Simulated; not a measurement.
Quantum well in an electric field by finite differences: sweeps and comparisons. A value that a table varies takes the place of the one given here.

Finite differences on points z_i at the centres of cells of width h: H_ii = (c/h^2)(1/m_(i-1/2) + 1/m_(i+1/2)) + V_i, H_(i,i+1) = -(c/h^2)/m_(i+1/2), where m_(i+1/2) is the mean of the masses at the two points (the end values are repeated outwards), psi = 0 on the points beyond both ends, c = hbar^2/2m0. The field adds e F (z - z0) with z0 the middle of the structure; 1 kV/cm = 1e-5 eV/angstrom.

Constants: hbar^2/2m0 = 3.80998211 eV angstrom^2.

Inputs chosen for the exercise (near those of a GaAs well in AlAs, Gamma valley only: the X edge of AlAs, about 0.2 eV up, is left out; shifted at random, so the results belong to these values and not to a real crystal):
- layers = ((28, 1.027, 0.143), (35, 0, 0.0668), (28, 1.027, 0.143)) (each layer: thickness in angstrom, band edge in eV, mass in m0)
- hf = 0.4375 angstrom (cell width of the fine grid)
- Fs = (0, 117, 233, 350, 467, 583, 700) kV/cm (fields)
- F = 480 kV/cm (field along z)
- Lw = 35 angstrom (well width)
- Lb = 28 angstrom (each outer barrier)
- V0 = 1.027 eV (barrier height)
- mw = 0.0668 m0 (mass in the well)
- mb = 0.143 m0 (mass in the barriers)

## Stark shift

Fine grid. Perturbation theory: dE1 = e F z_11 - beta (e F)^2 with beta = sum_j z_1j^2/(E_j - E_1) over the 13 next levels at zero field, z from z0.

Levels against field:
```
F (kV/cm),E1 (eV),E2 (eV),dE1 (meV),second order (meV),<z - z0> (angstrom),E2 - E1 (meV)
0,0.1786,0.7316,0.00,0.00,0.0,553.0
117,0.1783,0.7315,-0.24,-0.24,-0.4,553.2
233,0.1776,0.7312,-0.95,-0.95,-0.8,553.6
350,0.1764,0.7307,-2.14,-2.14,-1.2,554.3
467,0.1748,0.7300,-3.81,-3.82,-1.6,555.2
583,0.1727,0.7290,-5.93,-5.95,-2.0,556.3
700,0.1701,0.7276,-8.53,-8.57,-2.4,557.6
```

z_11 = 0.00 angstrom
beta = 175.0 angstrom^2/eV

What can be read from the table?

At zero field the state is centred, so the shift starts as F^2; it turns linear only if the state is pulled to one side. At 700 kV/cm E1 has moved by -8.53 meV, where second order gives -8.57 meV; they differ by 0.5 % there. The electron moves by -2.4 angstrom, against the rise of the potential. From 700 kV/cm on E2 lies above the lowest point of the outer barrier, so it is a resonance or a state of the finite grid, held or pushed up by its ends. E2 - E1 grows with the field; the ends are 553.0 and 557.6 meV.

## Order of mass and momentum

Fine grid. Hermitian kinetic operators m^a p m^b p m^a with 2a + b = -1: H_ii = (c/h^2) m_i^(2a) (m_(i-1/2)^b + m_(i+1/2)^b) + V_i, H_(i,i+1) = -(c/h^2) m_i^a m_(i+1)^a m_(i+1/2)^b; BenDaniel-Duke is a = 0. The halved form has H_ii = 2c/(h^2 m_i) + V_i and H_(i,i+1) = -(c/2h^2)(1/m_i + 1/m_(i+1)). The shifts are measured against BenDaniel-Duke; the last column repeats E1 with cells of hf/4.

Levels (eV):
```
operator,E1,E2,E1 - E1(BDD) (meV),E1 at hf/4
BenDaniel-Duke,0.1746,0.7299,0.0,0.1747
"(1/m) p^2 + p^2 (1/m), halved",-0.5279,-0.3512,-702.5,-15.2125
m^(-1/2) p^2 m^(-1/2),0.2599,0.8504,85.3,0.2600
m^(-1/4) p m^(-1/2) p m^(-1/4),0.2168,0.7912,42.2,0.2170
"one mass, the smallest",0.2171,0.8014,42.6,0.2172
```

How do the results move?

The three forms m^a p m^b p m^a span 85.3 meV in E1, 15 % of E2 - E1; they differ only at the mass steps (largest to smallest mass 2.14), where m^a psi is the continuous quantity. Dropping the mass step altogether moves E1 by +42.6 meV. Refining the grid moves the halved form by -14684.6 meV, against at most 0.19 meV for the other three: at an abrupt step it has no limit as the grid is refined.

## What each parameter does

Three layers: barrier, well, barrier; fine grid. The Stark shift is E1(F) - E1(0). Each row changes one parameter from the base and keeps the others.

Results:
```
case,E1 (eV),E2 - E1 (meV),Stark shift (meV),<z - z0> (angstrom)
base,0.1746,555.3,-4.02,-1.67
Lw = 28 angstrom,0.2323,697.3,-2.39,-1.00
Lb = 35 angstrom,0.1746,554.0,-4.03,-1.67
V0 = 0.822 eV,0.1595,504.4,-4.77,-1.99
mw = 0.0768 m0,0.1658,515.1,-4.13,-1.72
mb = 0.1144 m0,0.1868,562.2,-3.98,-1.65
F = 240 kV/cm,0.1776,553.6,-1.01,-0.84
```

What does this show?

The largest shifts from the base row, up to three for each result and ties (the steps differ in size, so this ranks the rows, not the parameters). E1 (eV): Lw +0.0577, V0 -0.0151, mb +0.0122; unchanged at the printed digits by Lb. E2 - E1 (meV): Lw +142.0, V0 -51.0, mw -40.2. Stark shift (meV): F +3.01, Lw +1.63, V0 -0.75. <z - z0> (angstrom): F +0.83, Lw +0.68, V0 -0.31; unchanged at the printed digits by Lb.

A small program: `OMP_NUM_THREADS=1 python calculate.py 1280482 1280483 out.jsonl`; about 0.03 s, one thread, shared Intel(R) Xeon(R) Processor @ 2.30GHz.
